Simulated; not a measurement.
Leakage currents through a thin dielectric: one step, computed by a small program.

Electrons leave an electrode with Fermi energy E_F above its band bottom; barriers are counted from the Fermi level, and both electrodes are alike. They cross the interlayer first.

Problem. Thermal currents. Schottky emission J = A T^2 exp(-(phi_B - sqrt(e^3 F/(4 pi k_o eps_0)))/k_B T), A = 4 pi e m k_B^2/h^3 with the tunnelling mass; Poole-Frenkel J = sigma_0 F exp(-(phi_t - sqrt(e^3 F/(pi k_o eps_0)))/k_B T); both use the field F of the dielectric and ignore the interlayer.

Inputs (values chosen for the exercise, modelled on HfO2): barrier height phi_B = 1.61 eV; tunnelling mass m = 0.17 m_0; static permittivity k = 21.9; optical permittivity k_o = 3.94; trap depth phi_t = 1.1 eV; Poole-Frenkel prefactor sigma_0 = 7.8e-06 S/cm; temperature T = 473 K.

Stack: dielectric on an interlayer.

field F = 2.684611 MV/cm

Constants: e = 1.602176634e-19 C; eps_0 = 8.8541878128e-12 F/m; k_B = 8.617333262e-05 eV/K; m_0 = 9.1093837015e-31 kg; k_B = 1.380649e-23 J/K; h = 6.62607015e-34 J s.

Give: Schottky lowering; Poole-Frenkel lowering; Schottky current density; Poole-Frenkel current density.

Solution.

Schottky lowering = 0.3132 eV

Poole-Frenkel lowering = 0.6265 eV

Schottky current density = 6.967e-08 A/cm^2

Poole-Frenkel current density = 1.886e-04 A/cm^2

The Poole-Frenkel lowering is twice the Schottky one, because the charge of a trap is fixed while an image charge moves with the electron. Caution: the field is near or above what such a dielectric withstands; the numbers only show the formulas.

Time and hardware: the run behind this needed 0.05 s of wall time on one thread of Intel Xeon at 2.3 GHz. The host was shared, so the time is rough.
